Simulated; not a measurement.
Repeaters on a long line.

k repeaters of size h (resistance R0/h, input and output capacitance h C0 each) cut the line into k parts: t = k [0.69 (R0/h)(c Lr/k + 2 h C0) + 0.38 r c (Lr/k)^2 + 0.69 r (Lr/k) h C0]. The best size is h = sqrt(R0 c/(r C0)) for any k. Switched capacitance c Lr + 2 k h C0.

Inputs (values chosen for the exercise): resistance of a unit repeater R0 = 5800 ohm; input capacitance of a unit repeater C0 = 0.12 fF; length of the long line Lr = 3000 um.

r = 1.60175 ohm/um
c = 0.190618 fF/um

The same in every row: best h = 75.84.

Result of one run:

| k | t at best h (ps) | t at h/2 (ps) | capacitance at best h (fF) | capacitance at h/2 (fF) |
|---|---|---|---|---|
| 46 | 127.2 | 142.3 | 1409 | 990.5 |

What becomes of these results when the number of repeaters k is changed from 46 to 99, all else the same?

Result of the changed run:

| k | t at best h (ps) | t at h/2 (ps) | capacitance at best h (fF) | capacitance at h/2 (fF) |
|---|---|---|---|---|
| 99 | 166.0 | 181.1 | 2374 | 1473 |

The whole series:

| k | t at best h (ps) | t at h/2 (ps) | capacitance at best h (fF) | capacitance at h/2 (fF) |
|---|---|---|---|---|
| 1 | 1106 | 1121 | 590.1 | 581.0 |
| 5 | 274.0 | 289.1 | 662.9 | 617.4 |
| 10 | 174.4 | 189.5 | 753.9 | 662.9 |
| 16 | 141.0 | 156.1 | 863.1 | 717.5 |
| 25 | 126.1 | 141.2 | 1027 | 799.4 |
| 33 | 123.7 | 138.8 | 1173 | 872.2 |
| 46 | 127.2 | 142.3 | 1409 | 990.5 |
| 66 | 139.6 | 154.7 | 1773 | 1173 |
| 99 | 166.0 | 181.1 | 2374 | 1473 |

The delay goes from 1110 through a minimum of 124 (at k = 33 among the rows listed) to 166 ps; the continuous optimum is k = Lr sqrt(0.38 r c/(1.38 R0 C0)) = 33.0. At the best row, halving their size costs 12.2 % in delay and saves 25.6 % of the switched capacitance.

Numbers from a small program (`OMP_NUM_THREADS=1 python calculate.py 2100153 2100154 out.jsonl`; about 0.01 s on one thread of a shared Intel Xeon 2.30GHz).
